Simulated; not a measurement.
Worked calculation: hydrogen passivation and dissociation of interface defects with a spread of activation energies. Computed by a small Python program that keeps every step. Command: `OMP_NUM_THREADS=1 python calculate.py 3002440 3002441 out.jsonl passivation walk`. One thread of a shared host (Intel(R) Xeon(R) Processor @ 2.30GHz), about 0.01 s of CPU time with the checks. Intermediate numbers are printed to about 5 digits and carried at full precision; extremes and crossings named in words are read from the listed rows.

Active defects P react as P + H2 -> HP + H and HP -> P + H; released atomic hydrogen is removed. All defects start active. Activation energies are normally distributed, independently for the two reactions.

Inputs (values chosen for the exercise, close to those used for dangling bonds at Si/SiO2):
```
quantity                        value    unit
defect density N_0            5.1e+12   cm^-2
mean passivation energy E_f      1.52      eV
spread s_f                       0.11      eV
prefactor k_f0                3.7e-08  cm^3/s
mean dissociation energy E_d     2.64      eV
spread s_d                      0.087      eV
prefactor k_d0                1.5e+13     1/s
dissolved hydrogen [H2]         4e+16   cm^-3
anneal temperature T              850       K
anneal time t                      94       s
```

Ambient: hydrogen.

Constants: k_B = 8.617333262e-05 eV/K.

## Sites at the mean energies

a = k_f0 [H2] exp(-E_f/k_B T), b = k_d0 exp(-E_d/k_B T); the active share of one kind of site is b/(a + b) + (a/(a + b)) exp(-(a + b) t).

passivation rate a = 1.4386 1/s

dissociation rate b = 0.0033353 1/s

active share, single energy = 0.0023130

steady active share, single energy = 0.0023130

## A five-point average

Gauss-Hermite nodes for a unit normal variable, z = 0, +/-1.355626, +/-2.856970 with weights 0.533333, 0.222076, 0.011257; E_f + s_f z is varied at the mean E_d.

Nodes:
```
z            weight  energy (eV)  rate (1/s)  active share
-2.856970  0.011257       1.2057  1.0502e+02    3.1756e-05
-1.355626  0.222076       1.3709  1.1018e+01    3.0262e-04
0.000000   0.533333       1.5200  1.4386e+00    2.3130e-03
1.355626   0.222076       1.6691  1.8785e-01    1.7446e-02
2.856970   0.011257       1.8343  1.9707e-02    2.4279e-01
```

active share, five points = 0.0079085

Caution: the spread exceeds 1.3 k_B T, so the integrand is step-like and five points are a rough average.

## Average over the spread

Full average: z from -5 to 5 in steps of 0.125 with normalised weights exp(-z^2/2), energy = mean + spread x z, over both energies.

active share = 0.012582

active defects = 6.4170e+10 cm^-2

The spread changes the active share from 0.00231 to 0.0126: sites that passivate slowly or dissociate easily weigh most in the average.

## Isochronal anneals

The formulas are those given above.

Same time, other temperatures:
```
T (K)     a (1/s)     b (1/s)  active share, single energy  active share, spread
450    1.4028e-08  4.0681e-17                   1.0000e+00               0.99993
525    3.7923e-06  6.8109e-13                   9.9964e-01               0.99450
600    2.5283e-04  1.0025e-09                   9.7651e-01               0.89808
675    6.6287e-03  2.9172e-07                   5.3629e-01               0.49313
750    9.0430e-02  2.7294e-05                   5.0454e-04               0.09537
825    7.6710e-01  1.1189e-03                   1.4565e-03               0.01198
900    4.5566e+00  2.4703e-02                   5.3921e-03               0.02176
975    2.0577e+01  3.3878e-01                   1.6198e-02               0.04707
1050   7.4917e+01  3.1963e+00                   4.0919e-02               0.08912
1125   2.2959e+02  2.2357e+01                   8.8735e-02               0.15039
```

The active share is lowest, 0.0120, at 825 K of those listed: below, passivation is too slow for this time, and above, dissociation competes. A single energy would promise 5.05e-4 (at 750 K), so among these rows the spread raises the floor by a factor 24.

## Isothermal kinetics

Times are decades about 1/(a + b) of the mean site. The last column is the part of the change still to come; rows stop once it is below 1e-5.

Against time:
```
t (s)     active share, single energy  active share, spread  unreacted part
7.00e-04                   9.9899e-01               0.99693      9.9690e-01
7.00e-03                   9.8998e-01               0.97204      9.7170e-01
7.00e-02                   9.0421e-01               0.81667      8.1445e-01
7.00e-01                   3.6591e-01               0.39721      3.8992e-01
7.00e+00                   2.3542e-03               0.06833      5.7077e-02
7.00e+01                   2.3130e-03               0.01320      1.2731e-03
```

A single energy finishes within about two decades of time. With the spread the unreacted part is 0.97 at 0.007 s and still 0.057 at 7 s, where one energy leaves 4.1e-5: a width of s/k_B T = 1.50 in ln(rate) stretches the decay markedly.

Checks made by the program: the average on a grid twice as fine (relative difference 4e-06).
